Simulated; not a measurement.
From one set of inputs to another, one input at a time: X-ray photoelectron analysis of a thin oxide on a semiconductor: attenuation lengths, thickness, angle series and band offsets. Computed by a small Python program. Command: `OMP_NUM_THREADS=1 python calculate.py 3110707 3110708 out.jsonl xps ladder`. One thread of a shared host (Intel(R) Xeon(R) Processor @ 2.30GHz), about 0.01 s of CPU time with the checks.

The same element is seen in the oxide and in the substrate, at nearly the same kinetic energy; films are flat and uniform, and the work function is ignored.

The inputs printed are set A. Set A is modelled on SiO2 on silicon; the values taken over come from a set modelled on SiO2 on 4H-SiC. Inputs not listed in the table keep their values of set A, so the rows need not describe a real material.

Inputs (values chosen for the exercise, modelled on SiO2 on silicon):

| quantity | value | unit |
|---|---|---|
| photon energy | 1486.6 | eV |
| binding energy of the core level | 99.4 | eV |
| oxide density | 2.26 | g/cm^3 |
| oxide formula mass | 60.08 | g/mol |
| valence electrons per oxide formula | 16 | - |
| oxide gap | 8.87 | eV |
| substrate density | 2.33 | g/cm^3 |
| substrate formula mass | 28.09 | g/mol |
| valence electrons per substrate formula | 4 | - |
| substrate gap | 1.12 | eV |
| oxide thickness d | 1.3 | nm |
| emission angle from the normal | 30 | degrees |
| attenuation length over inelastic mean free path | 0.9 | - |
| carbon overlayer | 0.19 | nm |
| valence band offset used to make the data | 4.52 | eV |
| core level less valence band top, substrate | 98.79 | eV |
| core level less valence band top, thick oxide | 98.31 | eV |
| field in the oxide | 0.62 | MV/cm |

Method:
- TPP-2M: lambda = E/(E_p^2 [b ln(c E) - C/E + D/E^2]) in angstrom, E_p = 28.8 sqrt(N_v rho/M), b = -0.10 + 0.944/sqrt(E_p^2 + E_g^2) + 0.069 rho^0.1, c = 0.191/sqrt(rho), U = N_v rho/M, C = 1.97 - 0.91 U, D = 53.4 - 20.8 U, with E = photon energy less binding energy in eV.
- Attenuation length L = factor x lambda.
- R_0 = (rho_o/M_o) L_o/((rho_s/M_s) L_s); peak ratio R = I_ox/I_sub = R_0 [exp(d/(L_o cos theta)) - 1]; hence d = L_o cos theta ln(1 + R/R_0). A carbon layer weakens both peaks alike, by exp(-d_C/(L_o cos theta)) if its L is taken equal to L_o. This R_0 leaves out intrinsic losses from the substrate peak, so calibrated values can be larger.
- Valence band offset = (E_core - E_v)(substrate) - (E_core - E_v)(oxide) + (core level separation at the interface, oxide less substrate). The separation is made here from the given offset; a uniform field F that raises the binding energy towards the surface shifts the oxide peak by e F <z>, <z> = d/(1 - exp(-x)) - d/x, x = d/(L_o cos theta), being the mean distance from the interface. Conduction band offset = oxide gap - substrate gap - valence band offset.

Each row keeps all changes above it:

| input moved | from | to | ratio R | L in the oxide (nm) | apparent valence band offset (eV) |
|---|---|---|---|---|---|
| set A | - | - | 0.306 | 3.470 | 4.563 |
| attenuation length over inelastic mean free path | 0.9 | 0.85 | 0.329 | 3.277 | 4.563 |
| photon energy (eV) | 1486.6 | 1253.6 | 0.395 | 2.837 | 4.564 |
| emission angle from the normal (degrees) | 30 | 15 | 0.344 | 2.837 | 4.563 |
| oxide thickness d (nm) | 1.3 | 7.2 | 7.279 | 2.837 | 4.831 |
| oxide density (g/cm^3) | 2.26 | 2.27 | 7.324 | 2.834 | 4.831 |
| oxide gap (eV) | 8.87 | 9.03 | 7.231 | 2.854 | 4.831 |
| field in the oxide (MV/cm) | 0.62 | 1 | 7.231 | 2.854 | 5.021 |

Where does the difference come from?

Ratio R goes from 0.306 to 7.23, a factor 23.6 in all. The largest single move comes from oxide thickness d (a factor 21.2). L in the oxide goes from 3.47 to 2.85, a factor 0.822 in all. The largest single move comes from photon energy (a factor 0.866). Apparent valence band offset goes from 4.56 to 5.02, a factor 1.10 in all. The largest single move comes from oxide thickness d (a factor 1.06). The single moves hold for this order of the switches; the total does not depend on the order.

Extremes, crossings and ranges named in words are read from the listed rows.
